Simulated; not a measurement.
What moves the results: virtual-crystal alloy A(1-x)B(x) in sp3s* tight binding. A value that a table varies takes the place of the one given here.

sp3s* tight binding, nearest neighbours only: anion (a) at 0, cation (c) at a/4 (1,1,1), orbitals s, px, py, pz, s* on each; k in units of 2 pi/a. With phases e_j = exp(i (pi/2) k.n_j) for n = (1,1,1), (1,-1,-1), (-1,1,-1), (-1,-1,1): g0 = (e1+e2+e3+e4)/4, g1 = (e1+e2-e3-e4)/4, g2 = (e1-e2+e3-e4)/4, g3 = (e1-e2-e3+e4)/4. The diagonal holds the levels Esa, Epa, Exa (s*) and Esc, Epc, Exc. Anion-cation block: <sa|sc> = Vss g0; <sa|xc> = Vsapc g1; <xa|sc> = -Vscpa g1; <xa|xc> = Vxx g0; <xa|yc> = <ya|xc> = Vxy g3, <xa|zc> = <za|xc> = Vxy g2, <ya|zc> = <za|yc> = Vxy g1; <s*a|xc> = Vxapc g1; <xa|s*c> = -Vpaxc g1; y and z take g2 and g3 in place of g1; s-s* and s*-s* vanish.

Virtual crystal: a(x) = (1 - x) aA + x aB (Vegard); the six levels are averaged linearly; the seven couplings follow Harrison's rule, V(x) a(x)^2 = (1 - x) V_A aA^2 + x V_B aB^2. No spin-orbit coupling and no disorder. Gaps are measured from the top of the valence band at Gamma; the Delta value is the minimum on (kx,0,0) for kx from 0.5 to 1.

Values chosen for the exercise (A near a published set for GaAs, B for GaP; such sets place X and L only to about 0.5 eV; shifted at random, so the results belong to these values and not to a real crystal):
- aA = 5.652 angstrom (lattice constant of A)
- aB = 5.448 angstrom (of B)
- pA = (-8.332, 1.037, -2.665, 3.67, 8.59, 6.761, -6.441, 1.961, 5.065, 4.469, 5.796, 4.845, 4.792) eV (order Esa, Epa, Esc, Epc, Exa, Exc, Vss, Vxx, Vxy, Vsapc, Vscpa, Vxapc, Vpaxc)
- pB = (-8.142, 1.122, -2.202, 4.1, 8.537, 7.174, -7.47, 2.144, 5.153, 4.282, 6.294, 4.649, 5.112) eV (the same for B)
- x = 0.76 (fraction of B)

## Gaps across the alloy

Bowing b from E(x) = (1 - x) E(0) + x E(1) - b x (1 - x), taken at x = 0.5.

Gaps (eV):

| x | a (angstrom) | Gamma | Delta | L |
|---|---|---|---|---|
| 0.000 | 5.6520 | 1.5466 | 2.0321 | 1.7021 |
| 0.125 | 5.6265 | 1.7035 | 2.0699 | 1.7840 |
| 0.250 | 5.6010 | 1.8626 | 2.1083 | 1.8667 |
| 0.375 | 5.5755 | 2.0239 | 2.1473 | 1.9502 |
| 0.500 | 5.5500 | 2.1876 | 2.1869 | 2.0343 |
| 0.625 | 5.5245 | 2.3536 | 2.2271 | 2.1192 |
| 0.750 | 5.4990 | 2.5220 | 2.2680 | 2.2047 |
| 0.875 | 5.4735 | 2.6928 | 2.3096 | 2.2909 |
| 1.000 | 5.4480 | 2.8661 | 2.3518 | 2.3777 |

bowing (eV): Gamma 0.075, Delta 0.020, L 0.022

The lowest valley changes from Gamma to L near x = 0.26 and from L to the Delta line near x = 0.93 (linear estimate between rows). The bowing is +0.075 (Gamma), +0.020 (Delta) and +0.022 eV (L); a positive value means that the gap sags below the straight line. The virtual crystal leaves out the part of the bowing that comes from disorder and bond relaxation, and this model places the Delta and L valleys only roughly, so crossings, or their absence, can differ from those of the real alloy.

## Two ways to average the couplings

The gaps with the 1/a^2 rule and with a plain linear average of all thirteen parameters.

Gaps (eV):

| x | Gamma | Delta | L | Gamma, linear | Delta, linear | L, linear |
|---|---|---|---|---|---|---|
| 0.10 | 1.6720 | 2.0623 | 1.7676 | 1.6781 | 2.0638 | 1.7704 |
| 0.25 | 1.8626 | 2.1083 | 1.8667 | 1.8755 | 2.1115 | 1.8727 |
| 0.50 | 2.1876 | 2.1869 | 2.0343 | 2.2051 | 2.1912 | 2.0423 |
| 0.75 | 2.5220 | 2.2680 | 2.2047 | 2.5353 | 2.2713 | 2.2107 |
| 0.90 | 2.7273 | 2.3180 | 2.3082 | 2.7337 | 2.3196 | 2.3111 |

At x = 0.5 the two rules differ by -17.5 (Gamma), -4.3 (Delta) and -8.0 meV (L), with lattice constants 3.61 % apart: in terms of bowing, b = 4 times the sag at x = 0.5, the rule adds +0.070, +0.017 and +0.032 eV. The ends x = 0 and 1 are the same under both rules.

## Composition and lattice constants

Gaps of the alloy. Each row changes one parameter from the base and keeps the others.

Results:

| case | gap Gamma (eV) | gap Delta (eV) | gap L (eV) | kx of the Delta minimum |
|---|---|---|---|---|
| base | 2.5355 | 2.2713 | 2.2116 | 1.000 |
| x = 0.81 | 2.6037 | 2.2879 | 2.2460 | 1.000 |
| aA = 5.765 angstrom | 2.5301 | 2.2695 | 2.2092 | 1.000 |
| aB = 5.557 angstrom | 2.5421 | 2.2731 | 2.2145 | 1.000 |

The largest shifts from the base row, up to three for each result and ties (the steps differ in size, so this ranks the rows, not the parameters). gap Gamma (eV): x +0.0681, aB +0.0065, aA -0.0054. gap Delta (eV): x +0.0166, aA -0.0018, aB +0.0018. gap L (eV): x +0.0344, aB +0.0029, aA -0.0024. kx of the Delta minimum: unchanged at the printed digits by x, aA and aB. The lattice constants enter only through the weights of the couplings. L and Delta lie within 0.15 eV, closer than these parameter sets can order them.

Computed by a small Python program: `OMP_NUM_THREADS=1 python calculate.py 1451322 1451323 out.jsonl` (the numbers bound the seed that draws the inputs); one thread of a shared host (Intel(R) Xeon(R) Processor @ 2.30GHz), about 0.04 s for the whole set of steps.
